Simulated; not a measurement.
Worked calculation: short-period [001] superlattice in sp3s* tight binding. Values are carried at full precision from step to step, so a last printed digit may differ when a step is redone from the rounded ones.

sp3s* tight binding, nearest neighbours only: anion (a) at 0, cation (c) at a/4 (1,1,1), orbitals s, px, py, pz, s* on each; k in units of 2 pi/a. With phases e_j = exp(i (pi/2) k.n_j) for n = (1,1,1), (1,-1,-1), (-1,1,-1), (-1,-1,1): g0 = (e1+e2+e3+e4)/4, g1 = (e1+e2-e3-e4)/4, g2 = (e1-e2+e3-e4)/4, g3 = (e1-e2-e3+e4)/4. The diagonal holds the levels Esa, Epa, Exa (s*) and Esc, Epc, Exc. Anion-cation block: <sa|sc> = Vss g0; <sa|xc> = Vsapc g1; <xa|sc> = -Vscpa g1; <xa|xc> = Vxx g0; <xa|yc> = <ya|xc> = Vxy g3, <xa|zc> = <za|xc> = Vxy g2, <ya|zc> = <za|yc> = Vxy g1; <s*a|xc> = Vxapc g1; <xa|s*c> = -Vpaxc g1; y and z take g2 and g3 in place of g1; s-s* and s*-s* vanish.

Inputs chosen for the exercise (A near a published set for InAs, B for GaAs; the strain from their mismatch of about 7 % is left out; the results hold for these values, not for the real material):
```
symbol  value                                                                                           unit  meaning
pA      (-9.54, 0.912, -2.722, 3.73, 7.396, 6.747, -5.591, 1.84, 4.477, 3.038, 5.439, 3.371, 3.921)     eV    order Esa, Epa, Esc, Epc, Exa, Exc, Vss, Vxx, Vxy, Vsapc, Vscpa, Vxapc, Vpaxc
pB      (-8.366, 1.042, -2.652, 3.678, 8.586, 6.722, -6.439, 1.952, 5.068, 4.489, 5.788, 4.853, 4.805)  eV    the same for B
dEv     0.22                                                                                            eV    valence offset: Ev(B) lies this far below Ev(A)
n       1                                                                                                     monolayers of A
m       1                                                                                                     monolayers of B
```

## Band line-up of the two bulk crystals

Edges on the common scale: Ev, the conduction level at Gamma, the minimum on (kx,0,0) for kx from 0.5 to 1, and the level at X.

Edges (eV):
```
crystal       Ev   Gamma  Delta minimum       X
A         0.0000  0.4138         2.2829  2.2829
B        -0.2200  1.3107         1.8018  1.8018
```

For Gamma electrons A is the well, 0.897 eV deep; for X electrons B is, 0.481 eV deep; holes sit in A.

## Shifted levels

Planes alternate anion, cation along [001], a/4 apart; at zero in-plane momentum s, pz, s* form one block. All levels of A are shifted so that its Ev (lower root of [[Epa, Vxx], [Vxx, Epc]]) is 0, and those of B so that its Ev is -dEv. A monolayer is an anion plane and the cation plane above it; an anion between unlike cations takes the mean of the two anion levels; each bond takes the couplings of its cation. Block from an anion to the cation above: U with Vss/2 (s,s), Vsapc/2 (s,z), -Vscpa/2 (z,s), Vxx/2 (z,z), Vxapc/2 (s*,z), -Vpaxc/2 (z,s*); to the cation below: the same with the s-z and s*-z signs reversed. The cell of n + m monolayers is closed with the phase exp(2 pi i q). No spin-orbit coupling. In this block 2 (n + m) levels are filled.

Parameters in the order Esa, Epa, Esc, Epc, Exa, Exc, Vss, Vxx, Vxy, Vsapc, Vscpa, Vxapc, Vpaxc. Find Ev of each set and shift the levels.

Ev before the shift (eV): A 0.0035, B 0.0047

Levels (eV):
```
plane                  s       p      s*
anion A          -9.5435  0.9085  7.3925
cation A         -2.7255  3.7265  6.7435
anion B          -8.5907  0.8173  8.3613
cation B         -2.8767  3.4533  6.4973
interface anion  -9.0671  0.8629  7.8769
```

## The matrix for n = 1, m = 1 at q = 0

Planes in the order a1, c1, a2, c2, ...; the A cations come first.

H (eV), rows sa1, za1, *a1, sc1, zc1, *c1, sa2, za2, *a2, sc2, zc2, *c2 and columns alike:
```
[[-9.067, 0, 0, -2.796, 1.519, 0, 0, 0, 0, -3.220, -2.244, 0],
 [0, 0.863, 0, -2.720, 0.920, -1.960, 0, 0, 0, 2.894, 0.976, 2.402],
 [0, 0, 7.877, 0, 1.685, 0, 0, 0, 0, 0, -2.426, 0],
 [-2.796, -2.720, 0, -2.725, 0, 0, -2.796, 2.720, 0, 0, 0, 0],
 [1.519, 0.920, 1.685, 0, 3.727, 0, -1.519, 0.920, -1.685, 0, 0, 0],
 [0, -1.960, 0, 0, 0, 6.744, 0, 1.960, 0, 0, 0, 0],
 [0, 0, 0, -2.796, -1.519, 0, -9.067, 0, 0, -3.220, 2.244, 0],
 [0, 0, 0, 2.720, 0.920, 1.960, 0, 0.863, 0, -2.894, 0.976, -2.402],
 [0, 0, 0, 0, -1.685, 0, 0, 0, 7.877, 0, 2.426, 0],
 [-3.220, 2.894, 0, 0, 0, 0, -3.220, -2.894, 0, -2.877, 0, 0],
 [-2.244, 0.976, -2.426, 0, 0, 0, 2.244, 0.976, 2.426, 0, 3.453, 0],
 [0, 2.402, 0, 0, 0, 0, 0, -2.402, 0, 0, 0, 6.497]]
```

## Levels of the small cell

Diagonalise (s, pz, s* block of a cell with n = 1, m = 1; px and py are apart). The lowest 4 levels are filled. Give the share of the cation weight of the lowest empty level that lies on the A cations, c1.

levels (eV): [-12.743, -10.217, -7.362, -0.118, 0.826, 1.984, 2.402, 4.569, 6.643, 7.877, 9.667, 10.634]

share on A cations = 0.579

The lowest empty level is number 5, at 0.826 eV.

## Checks

- Cell of two equal monolayers against the bulk levels at Gamma and X: they agree to 1e-10 or better.

A small program; command `OMP_NUM_THREADS=1 python calculate.py 1451513 1451514 out.jsonl`; about 0.3 s on one thread of a shared Intel(R) Xeon(R) Processor @ 2.30GHz.
